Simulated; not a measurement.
Liquidus of a compound AB in a simple-solution melt, liquid-phase epitaxy and vapour pressures: one step, computed by a small program.

x is the atom fraction of B in the melt. The melt is a simple solution: R T ln gamma_B = W (1 - x)^2, R T ln gamma_A = W x^2, W = a + b T. The solid AB is stoichiometric.

Question. Layer thickness. Semi-infinite melt (Hsieh): step d = 2 dT sqrt(D t/pi)/(C_S m); ramp d = (4/3) c sqrt(D/pi) t^(3/2)/(C_S m); supercooling is their sum. A melt of depth w can give at most w (undercooling)/(C_S m).

Inputs (values chosen for the exercise, modelled on InP for the melt):

| quantity | value | unit |
|---|---|---|
| saturation temperature T | 934 | K |
| step dT | 6.8 | K |
| cooling rate c | 0.42 | K/min |
| growth time t | 1.8 | min |
| diffusivity in the melt D | 2e-05 | cm^2/s |
| melt depth w | 8.1 | mm |

Growth programme: step cooling.

C_S = 1.978644e+22 1/cm^3

slope m = 2.183165e-19 K cm^3

Give: thickness d; largest thickness from this melt; sqrt(D t)/w.

Answer.

thickness d = 0.82554 micrometre

largest thickness from this melt = 12.751 micrometre

sqrt(D t)/w = 0.057378

The layer uses 6 % of what the melt could give.

Timing: the run behind this took 0.04 s of wall time on one thread of Intel Xeon at 2.3 GHz. The host was shared with other jobs.
